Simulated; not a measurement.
Worked calculation: gas equilibrium in the Si-H-Cl system over solid silicon: deposition, etching and selectivity. Computed by a small Python program that keeps every step. Command: `OMP_NUM_THREADS=1 python calculate.py 3018109 3018110 out.jsonl sicl walk`. One thread of a shared host (Intel(R) Xeon(R) Processor @ 2.30GHz), about 0.2 s of CPU time with the checks. Intermediate numbers are printed to about 5 digits and carried at full precision; extremes and crossings named in words are read from the listed rows.

Ideal gas over pure silicon; species H2, HCl, SiCl4, SiHCl3, SiH2Cl2, SiCl2; Cl2 and SiH4 are negligible. Pressures in bar.

Inputs (values chosen for the exercise, modelled on the Si-H-Cl system):

| quantity | value | unit |
|---|---|---|
| temperature T | 1140 | K |
| pressure p | 0.3 | bar |
| source per H2 in the feed y_s | 0.039 | - |
| HCl per H2 in the feed y_h | 0 | - |
| start: log10 p(HCl)/bar | -3 | - |
| largest number of steps | 60 | - |

Silicon source: SiCl4.

dH of formation from Si, H2, Cl2 (kJ/mol): HCl -95.01, SiCl4 -658.9, SiHCl3 -497.6, SiH2Cl2 -325.5, SiCl2 -171.1

dS of formation (J/(mol K)): HCl 6.12, SiCl4 -128, SiHCl3 -100, SiH2Cl2 -92.1, SiCl2 36.9

Constants: R = 8.314462618 J/(mol K).

## Equilibrium constants

K_i = exp[-(dH_i - T dS_i)/(R T)]. Eliminating Cl2 with HCl, a species SiH_a Cl_c has p = K_i K_HCl^(-c) p(HCl)^c p(H2)^((a - c)/2) =: Q_i p(HCl)^c p(H2)^((a - c)/2).

log10 K_i: HCl 4.673, SiCl4 23.504, SiHCl3 17.576, SiH2Cl2 10.103, SiCl2 9.767

log10 Q_i: SiCl4 4.8125, SiHCl3 3.5574, SiH2Cl2 0.7575, SiCl2 0.4212

## Ratios in the feed

Per H2: Cl = 4 y_s + y_h, H = 2 + y_h, Si = y_s. Cl/H is conserved; Si/Cl is not.

Cl/H = 0.078

Si/Cl in the feed = 0.25

## Solving for the gas

Two unknowns: for a trial p(HCl), p(H2) follows from the sum of pressures = p; the residual is r = log10[(sum c p)/(2 p(H2) + sum a p)] - log10(Cl/H), the sums running over all species with c chlorine and a hydrogen atoms, HCl included. Newton steps in log10 p(HCl) with a backward difference of 1e-6; where no p(H2) fits (a dash) the trial is lowered by 0.5 and later steps stay below it, by halving; the larger root for p(H2) is taken; stop at |r| < 1e-10.

Iteration:

| step | log10 p(HCl) | p(H2) (bar) | residual r |
|---|---|---|---|
| 1 | -3.0000 | 0.29897 | -1.6408e+00 |
| 2 | -1.5153 | - | - |
| 3 | -2.0153 | 0.26904 | 2.6161e-01 |
| 4 | -2.0850 | 0.27979 | 1.9324e-02 |
| 5 | -2.0909 | 0.28046 | 9.9959e-05 |
| 6 | -2.0910 | 0.28046 | 2.5903e-09 |
| 7 | -2.0910 | 0.28046 | 0 |

partial pressures (bar): H2 0.28046, HCl 0.0081101, SiCl4 0.0035716, SiHCl3 0.0068640, SiH2Cl2 3.7632e-04, SiCl2 6.1854e-04

converged (1 yes, 0 no) = 1

The main silicon carrier is SiHCl3, with 60 % of the gaseous silicon.

## Deposition or etching

(Si/Cl) in equilibrium = sum of silicon species/(sum c p). Yield = 1 - (Si/Cl)eq/(Si/Cl)feed: positive for deposition, negative for etching. The feed is at the boundary when y_s/(Cl per H2) equals the equilibrium ratio.

Si/Cl in equilibrium = 0.25413

equilibrium yield = -0.016533

share of chlorine as HCl = 0.18031

The gas can hold 1.7 % more silicon than it brings: it etches. Caution: at this temperature surface kinetics limit the rate, and the equilibrium yield only bounds the size of the real one.

## Temperature

The formulas are those given above.

Shares of the gaseous silicon, Si/Cl and yield (1 - (Si/Cl)eq/(Si/Cl)feed):

| T (K) | SiCl4 | SiHCl3 | SiH2Cl2 | SiCl2 | Si/Cl | yield |
|---|---|---|---|---|---|---|
| 900 | 0.31961 | 0.65182 | 0.027985 | 0.00059 | 0.29579 | -0.18314 |
| 1000 | 0.32640 | 0.63822 | 0.030351 | 0.00503 | 0.28349 | -0.13397 |
| 1100 | 0.32143 | 0.61686 | 0.032400 | 0.02931 | 0.26372 | -0.05487 |
| 1200 | 0.28579 | 0.55809 | 0.032913 | 0.12321 | 0.23941 | 0.04235 |
| 1300 | 0.19517 | 0.41436 | 0.028873 | 0.36160 | 0.22041 | 0.11834 |
| 1400 | 0.08325 | 0.21392 | 0.019377 | 0.68346 | 0.21566 | 0.13738 |
| 1500 | 0.02322 | 0.07989 | 0.010306 | 0.88659 | 0.22065 | 0.11740 |
| 1600 | 0.00575 | 0.02735 | 0.005148 | 0.96175 | 0.22768 | 0.08928 |

Si/Cl in equilibrium is least among these rows at 1400 K (0.2157), where the yield peaks at 0.137. On the cool side the chlorosilanes are stable and hold silicon; on the hot side SiCl2, favoured by entropy, takes it back (0.1 % of the gaseous silicon at 900 K, 96.2 % at 1600 K).

## Source concentration

No added HCl in this table; deposit per H2 = y_s x yield.

At T and p:

| y_s | Cl/H | Si/Cl | yield | deposit per H2 |
|---|---|---|---|---|
| 0.001 | 0.002 | 0.02956 | 0.88177 | 0.000882 |
| 0.003 | 0.006 | 0.09703 | 0.61189 | 0.001836 |
| 0.01 | 0.02 | 0.19222 | 0.23113 | 0.002311 |
| 0.03 | 0.06 | 0.24627 | 0.01492 | 0.000448 |
| 0.06 | 0.12 | 0.26375 | -0.05499 | -0.003300 |
| 0.1 | 0.2 | 0.27087 | -0.08350 | -0.008350 |
| 0.2 | 0.4 | 0.27516 | -0.10062 | -0.020125 |
| 0.35 | 0.7 | 0.27548 | -0.10191 | -0.035669 |

The yield falls from 0.882 to -0.102 as the chlorine content rises, because the chlorides go as higher powers of p(HCl). The deposit per H2 peaks at y_s = 0.01 and turns to etching in the last rows.

Checks made by the program: sum of pressures and Cl/H (relative difference below 1e-10).
